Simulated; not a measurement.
Interstitial-substitutional diffusion of a fast metal impurity in a wafer (kick-out and dissociative mechanisms). From centre value c_m, closed form back to time t. Computed by a small Python program. Command: `OMP_NUM_THREADS=1 python calculate.py 3023986 3023987 out.jsonl kickout inv`. One thread of a shared host (Intel(R) Xeon(R) Processor @ 2.30GHz), about 0.2 s of CPU time with the checks.

The metal moves as an interstitial A_i and dissolves on lattice sites either by kicking out a self-interstitial (A_i = A_s + I) or by filling a vacancy (A_i + V = A_s). With A_i at its solubility, local equilibrium and c = C_s/C_s*, self-interstitials and vacancies obey C_I/C_I* = 1/c and C_V/C_V* = c.

Inputs (values chosen for the exercise, loosely like those of gold in silicon): prefactor of D_i C_i* = 2.3e+21 1/(cm s); energy of D_i C_i* = 3.02 eV; prefactor of D_I C_I* = 1.7e+26 1/(cm s); energy of D_I C_I* = 4.94 eV; prefactor of D_V C_V* = 4.4e+22 1/(cm s); energy of D_V C_V* = 4.13 eV; prefactor of the solubility C_s* = 6.7e+22 1/cm^3; energy of C_s* = 1.74 eV; temperature T = 875 C; wafer thickness d = 525 um.

Constants: k_B = 8.617333262e-05 eV/K.

Method:
- Each transport product and the solubility is prefactor x exp(-energy/(k_B T)). D_A = D_i C_i*/C_s*, D_K = D_I C_I*/C_s*, D_F = D_V C_V*/C_s*.
- Temperatures in kelvin are T(C) + 273.15.
- Pure kick-out: the centre rises as c_m = (2/d) sqrt(pi D_K t) while c_m is small. Pure dissociative or sink-rich cases give erfc profiles with depth 2 sqrt(D_F t) or 2 sqrt(D_A t). The short time that the interstitial metal needs to fill the wafer is neglected.

Problem. A run gave the result below. Find the time t, known to lie between 8100 and 14000 s.

centre value c_m, closed form = 0.03028847

Solution.

Each step takes the trial c = (a f_b - b f_a)/(f_b - f_a), f being the result less the target and a, b, c the logarithms of the listed values; c replaces end b, the old b replaces a if the sign of f changed, and otherwise f_a is halved.

Scan of the range:
```
time t (s)  centre value c_m, closed form
8100                            0.0290210
8870                            0.0303690
9720                            0.0317909
10600                           0.0331988
11700                           0.0348789
12800                           0.0364816
14000                           0.0381534
```

False position (Illinois rule, in the logarithm of the input) inside the bracket:
```
step    end a    end b    trial  centre value c_m, closed form
1     8100.00  8870.00  8821.99                      0.0302867
2     8870.00  8821.99  8823.00                      0.0302885
3     8870.00  8823.00  8823.00                      0.0302885
4     8823.00  8823.00  8823.00                      0.0302885
```

Centre value c_m, closed form rises at every point of a 13-point scan of the range (every second point is shown), so one value fits; it is bracketed by 8100 and 8870. The scan shows a pure power law with exponent 0.5000, so scaling from any one row also gives the answer directly. Answer: time t = 8823 s.
